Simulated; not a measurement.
Sublimation growth of silicon carbide: vapour species, transport through an inert gas, growth rate and heat balance. Changing the source less seed temperature. Computed by a small Python program. Command: `OMP_NUM_THREADS=1 python calculate.py 3120782 3120783 out.jsonl pvt sweep`. One thread of a shared host (Intel(R) Xeon(R) Processor @ 2.30GHz), about 0.01 s of CPU time with the checks.

One-dimensional transport from source to seed; both surfaces are in equilibrium with SiC and carbon. Silicon is in excess in the vapour, so the carbon flux sets the growth. Molar volume of SiC 12.47 cm^3/mol; masses 28.09, 68.18 and 52.11 g/mol for Si, Si2C and SiC2.

Inputs (values chosen for the exercise, of the order of those over SiC in contact with graphite):

| quantity | value | unit |
|---|---|---|
| A(Si) | 12.81 | - |
| B(Si) | 27530 | K |
| A(Si2C) | 14.85 | - |
| B(Si2C) | 34140 | K |
| A(SiC2) | 15.13 | - |
| B(SiC2) | 34100 | K |
| seed temperature T | 2470 | K |
| gap L | 3.5 | cm |
| inert gas pressure p | 5100 | Pa |
| diffusivity at 273 K and 1e5 Pa | 0.12 | cm^2/s |
| temperature exponent of D | 1.72 | - |
| sticking coefficient alpha | 1 | - |
| thermal conductivity of the crystal | 0.28 | W/(cm K) |
| heat released per mole of SiC | 617 | kJ/mol |
| boule length | 3 | cm |

Constants: k_B = 1.380649e-23 J/K; u = 1.6605390666e-27 kg; N_A = 6.02214076e+23 1/mol.

Method:
- log10(p_i/Pa) = A_i - B_i/T.
- Si/C = (p_Si + 2 p_Si2C + p_SiC2)/(p_Si2C + 2 p_SiC2); the carbon carried is p_Si2C + 2 p_SiC2.
- D = D0 (T_m/273)^n (1e5/p) at the mean temperature T_m. Flux of species i: J_i = (p_source - p_seed)/(R_d + R_i), R_d = k_B T_m L/D, R_i = 2 sqrt(2 pi m_i k_B T_m)/alpha for the two surfaces. Growth rate = (J_Si2C + 2 J_SiC2) V_m/N_A.
- Excess silicon = (J_Si + 2 J_Si2C + J_SiC2)/(J_Si2C + 2 J_SiC2) - 1.
- The heat of growth q = rate x heat/V_m must flow back through the boule and raises its face by q h/k. With the back of the boule held at T, the face sits at T + x where x = q(T + x, dT - x) h/k; other heat flows are left out.

One run for each value:

| source less seed temperature (K) | growth rate (mm/h) | rate with self-heating (mm/h) | ratio of carbon carried, source over seed |
|---|---|---|---|
| 5.0 | 0.00227 | 0.00226 | 1.066 |
| 8.7 | 0.00405 | 0.00402 | 1.118 |
| 15.0 | 0.00726 | 0.00721 | 1.212 |
| 27.0 | 0.01411 | 0.01402 | 1.410 |
| 47.0 | 0.02795 | 0.02777 | 1.811 |
| 82.0 | 0.06161 | 0.06121 | 2.778 |
| 140.0 | 0.15738 | 0.15638 | 5.504 |
| 250.0 | 0.62397 | 0.62034 | 18.587 |

Describe and explain the trends.

Over the rows, growth rate (mm/h) rises from 0.00227 to 0.624 (exponent d ln y / d ln x 1.0 between the first rows and 2.4 between the last); rate with self-heating (mm/h) rises from 0.00226 to 0.620 (exponent d ln y / d ln x 1.0 between the first rows and 2.4 between the last); ratio of carbon carried, source over seed rises from 1.07 to 18.6 (exponent d ln y / d ln x 0.086 between the first rows and 2.1 between the last). At the low end the exponent of growth rate is 1.04, close to 1: a small driving force.
